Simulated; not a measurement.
# From one set of inputs to another, one input at a time

Model: crystal pulling from the melt: segregation, interface stability, heat balance and point-defect regime. Computed by a small Python program. Command: `OMP_NUM_THREADS=1 python calculate.py 3005094 3005095 out.jsonl pull ladder`. One thread of a shared host (Intel(R) Xeon(R) Processor @ 2.30GHz), about 0.02 s of CPU time with the checks.

A dilute solute; steady pulling with a flat interface unless it is found unstable.

The inputs printed are set A. Inputs not listed in the table keep their values of set A, so the rows need not describe a real material.

Inputs (values chosen for the exercise, modelled on boron in silicon):

| quantity | value | unit |
|---|---|---|
| equilibrium coefficient k0 | 0.8 | - |
| initial melt concentration C0 | 5.3e+18 | 1/cm^3 |
| diffusivity in the melt D | 0.00013 | cm^2/s |
| kinematic viscosity nu | 0.0034 | cm^2/s |
| crystal rotation | 20 | rpm |
| pull rate V | 1.7 | mm/min |
| gradient in the melt G_L | 18 | K/cm |
| solid conductivity k_S | 20 | W/(m K) |
| melt conductivity k_L | 65.3 | W/(m K) |
| latent heat per volume L | 4280 | J/cm^3 |
| melting point T_m | 1685 | K |
| interface energy gamma | 0.31 | J/m^2 |
| frozen fraction g | 0.73 | - |
| critical ratio xi_c | 0.12 | mm^2/(min K) |

Loss from the melt surface: none.

Constants: k_B = 1.380649e-23 J/K.

Method:
- delta = 1.61 D^(1/3) nu^(1/6) omega^(-1/2), omega = 2 pi rpm/60; k_eff = k0/[k0 + (1 - k0) exp(-V delta/D)] (Burton, Prim and Slichter); the melt at the interface is enriched by k_eff/k0.
- Axial profile: C_s = k_eff C0 (1 - g)^(k_eff - 1); bulk melt C_L = C_s/k_eff. Usable fraction: the g at which C_s has changed by 30 % from its first value (0.99 at most).
- k_S G_S = k_L G_L + L V; the largest rate for this G_S, with G_L = 0, is k_S G_S/L. Voronkov: the crystal grows vacancy-rich if V/G_S > xi_c and interstitial-rich if below; at fixed G_L the neutral rate solves V = xi_c G_S(V).
- Liquidus slope per concentration (van 't Hoff): |m| = k_B T_m^2 (1 - k0)/L. Solute gradient at the interface: G_C = (V/D) C_s (1 - k0)/k0. Constitutional supercooling sets in when |m| G_C > G_L. Critical C_s from the equality.
- Mullins-Sekerka for a thick solute layer: a ripple of wave number w grows if S(w) = -Gam w^2 - G* + |m| G_C (w* - V/D)/(w* - (1 - k0) V/D) > 0, Gam = gamma T_m/L, G* = (k_S G_S + k_L G_L)/(k_S + k_L), w* = V/(2D) + sqrt((V/(2D))^2 + w^2).
- The critical C_s is that at which the maximum of S over w is zero.

Each row keeps all changes above it:

| input moved | from | to | k_eff | critical C_s, Mullins-Sekerka (1/cm^3) | usable fraction |
|---|---|---|---|---|---|
| set A | - | - | 0.86560 | 4.5537e+21 | 0.85802 |
| initial melt concentration C0 (1/cm^3) | 5.3e+18 | 1.1e+16 | 0.86560 | 4.5537e+21 | 0.85802 |
| interface energy gamma (J/m^2) | 0.31 | 0.36 | 0.86560 | 4.5734e+21 | 0.85802 |
| solid conductivity k_S (W/(m K)) | 20 | 21.2 | 0.86560 | 4.5118e+21 | 0.85802 |
| diffusivity in the melt D (cm^2/s) | 0.00013 | 0.0003 | 0.84011 | 1.0023e+22 | 0.80619 |
| crystal rotation (rpm) | 20 | 2 | 0.90455 | 1.0023e+22 | 0.93598 |
| kinematic viscosity nu (cm^2/s) | 0.0034 | 0.0026 | 0.90124 | 1.0023e+22 | 0.92981 |
| pull rate V (mm/min) | 1.7 | 0.38 | 0.82788 | 3.2012e+22 | 0.78222 |

k_eff goes from 0.866 to 0.828, a factor 0.956 in all. The largest single move comes from pull rate V (a factor 0.919), and crystal rotation works against it (a factor 1.08). Critical C_s, Mullins-Sekerka goes from 4.55e21 to 3.20e22, a factor 7.03 in all. The largest single move comes from pull rate V (a factor 3.19). Usable fraction goes from 0.858 to 0.782, a factor 0.912 in all. The largest single move comes from pull rate V (a factor 0.841), and crystal rotation works against it (a factor 1.16). The single moves hold for this order of the switches; the total does not depend on the order.

Caution (all rows): a critical C_s above 1e21 /cm^3 lies outside the dilute theory and, for most dopants in silicon, above the solubility.

Extremes, crossings and ranges named in words are read from the listed rows.
